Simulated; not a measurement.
Worked calculation: short-period [001] superlattice in sp3s* tight binding. Values are carried at full precision from step to step, so a last printed digit may differ when a step is redone from the rounded ones.

sp3s* tight binding, nearest neighbours only: anion (a) at 0, cation (c) at a/4 (1,1,1), orbitals s, px, py, pz, s* on each; k in units of 2 pi/a. With phases e_j = exp(i (pi/2) k.n_j) for n = (1,1,1), (1,-1,-1), (-1,1,-1), (-1,-1,1): g0 = (e1+e2+e3+e4)/4, g1 = (e1+e2-e3-e4)/4, g2 = (e1-e2+e3-e4)/4, g3 = (e1-e2-e3+e4)/4. The diagonal holds the levels Esa, Epa, Exa (s*) and Esc, Epc, Exc. Anion-cation block: <sa|sc> = Vss g0; <sa|xc> = Vsapc g1; <xa|sc> = -Vscpa g1; <xa|xc> = Vxx g0; <xa|yc> = <ya|xc> = Vxy g3, <xa|zc> = <za|xc> = Vxy g2, <ya|zc> = <za|yc> = Vxy g1; <s*a|xc> = Vxapc g1; <xa|s*c> = -Vpaxc g1; y and z take g2 and g3 in place of g1; s-s* and s*-s* vanish.

Parameters, chosen for this exercise (A near a published set for InP, B for GaP; the strain from their mismatch of about 7 % is left out; shifted at random, so the results belong to these values and not to a real crystal): pA = (-8.539, 0.877, -1.483, 4.057, 8.272, 7.049, -5.363, 1.884, 4.221, 2.221, 5.572, 3.458, 4.475) eV (order Esa, Epa, Esc, Epc, Exa, Exc, Vss, Vxx, Vxy, Vsapc, Vscpa, Vxapc, Vpaxc); pB = (-8.131, 1.122, -2.203, 4.126, 8.503, 7.178, -7.478, 2.153, 5.143, 4.267, 6.31, 4.667, 5.092) eV (the same for B); dEv = 0.37 eV (valence offset: Ev(B) lies this far below Ev(A)); n = 2 (monolayers of A); m = 1 (monolayers of B).

## Band line-up of the two bulk crystals

Edges on the common scale: Ev, the conduction level at Gamma, the minimum on (kx,0,0) for kx from 0.5 to 1, and the level at X.

Edges (eV):

| crystal | Ev | Gamma | Delta minimum | X |
|---|---|---|---|---|
| A | 0.0000 | 1.4067 | 2.4497 | 2.4497 |
| B | -0.3700 | 2.5081 | 1.9658 | 1.9658 |

For Gamma electrons A is the well, 1.101 eV deep; for X electrons B is, 0.484 eV deep; holes sit in A.

## Shifted levels

Planes alternate anion, cation along [001], a/4 apart; at zero in-plane momentum s, pz, s* form one block. All levels of A are shifted so that its Ev (lower root of [[Epa, Vxx], [Vxx, Epc]]) is 0, and those of B so that its Ev is -dEv. A monolayer is an anion plane and the cation plane above it; an anion between unlike cations takes the mean of the two anion levels; each bond takes the couplings of its cation. Block from an anion to the cation above: U with Vss/2 (s,s), Vsapc/2 (s,z), -Vscpa/2 (z,s), Vxx/2 (z,z), Vxapc/2 (s*,z), -Vpaxc/2 (z,s*); to the cation below: the same with the s-z and s*-z signs reversed. The cell of n + m monolayers is closed with the phase exp(2 pi i q). No spin-orbit coupling. In this block 2 (n + m) levels are filled.

Parameters in the order Esa, Epa, Esc, Epc, Exa, Exc, Vss, Vxx, Vxy, Vsapc, Vscpa, Vxapc, Vpaxc. Find Ev of each set and shift the levels.

Ev before the shift (eV): A 0.0017, B -0.0012

Levels (eV):

| plane | s | p | s* |
|---|---|---|---|
| anion A | -8.5407 | 0.8753 | 8.2703 |
| cation A | -1.4847 | 4.0553 | 7.0473 |
| anion B | -8.4998 | 0.7532 | 8.1342 |
| cation B | -2.5718 | 3.7572 | 6.8092 |
| interface anion | -8.5203 | 0.8142 | 8.2022 |

## The matrix for n = 2, m = 1 at q = 0

Planes in the order a1, c1, a2, c2, ...; the A cations come first.

H (eV):
```
        sa1     za1     *a1     sc1     zc1     *c1     sa2     za2     *a2     sc2     zc2     *c2
sa1  -8.520       0       0  -2.682   1.111       0       0       0       0       0       0       0
za1       0   0.814       0  -2.786   0.942  -2.237       0       0       0       0       0       0
*a1       0       0   8.202       0   1.729       0       0       0       0       0       0       0
sc1  -2.682  -2.786       0  -1.485       0       0  -2.682   2.786       0       0       0       0
zc1   1.111   0.942   1.729       0   4.055       0  -1.111   0.942  -1.729       0       0       0
*c1       0  -2.237       0       0       0   7.047       0   2.237       0       0       0       0
sa2       0       0       0  -2.682  -1.111       0  -8.541       0       0  -2.682   1.111       0
za2       0       0       0   2.786   0.942   2.237       0   0.875       0  -2.786   0.942  -2.237
*a2       0       0       0       0  -1.729       0       0       0   8.270       0   1.729       0
sc2       0       0       0       0       0       0  -2.682  -2.786       0  -1.485       0       0
zc2       0       0       0       0       0       0   1.111   0.942   1.729       0   4.055       0
*c2       0       0       0       0       0       0       0  -2.237       0       0       0   7.047
sa3       0       0       0       0       0       0       0       0       0  -2.682  -1.111       0
za3       0       0       0       0       0       0       0       0       0   2.786   0.942   2.237
*a3       0       0       0       0       0       0       0       0       0       0  -1.729       0
sc3  -3.739   3.155       0       0       0       0       0       0       0       0       0       0
zc3  -2.134   1.077  -2.333       0       0       0       0       0       0       0       0       0
*c3       0   2.546       0       0       0       0       0       0       0       0       0       0

        sa3     za3     *a3     sc3     zc3     *c3
sa1       0       0       0  -3.739  -2.134       0
za1       0       0       0   3.155   1.077   2.546
*a1       0       0       0       0  -2.333       0
sc1       0       0       0       0       0       0
zc1       0       0       0       0       0       0
*c1       0       0       0       0       0       0
sa2       0       0       0       0       0       0
za2       0       0       0       0       0       0
*a2       0       0       0       0       0       0
sc2  -2.682   2.786       0       0       0       0
zc2  -1.111   0.942  -1.729       0       0       0
*c2       0   2.237       0       0       0       0
sa3  -8.520       0       0  -3.739   2.134       0
za3       0   0.814       0  -3.155   1.077  -2.546
*a3       0       0   8.202       0   2.333       0
sc3  -3.739  -3.155       0  -2.572       0       0
zc3   2.134   1.077   2.333       0   3.757       0
*c3       0  -2.546       0       0       0   6.809
```

## Levels of the small cell

Diagonalise (s, pz, s* block of a cell with n = 2, m = 1; px and py are apart). The lowest 6 levels are filled. Give the share of the cation weight of the lowest empty level that lies on the A cations, c1 and c2.

levels (eV): -12.518  -10.373  -10.308  -5.335  -5.258  -0.112  1.692  2.512  2.807  3.035  3.051  4.932  6.979  8.224  9.391  9.574  9.996  10.539

share on A cations = 0.813

The lowest empty level is number 7, at 1.692 eV.

## Checks

- Cell of two equal monolayers against the bulk levels at Gamma and X: they agree to 1e-10 or better.

A small program: `OMP_NUM_THREADS=1 python calculate.py 1450210 1450211 out.jsonl`; about 0.4 s, one thread, shared Intel(R) Xeon(R) Processor @ 2.30GHz.
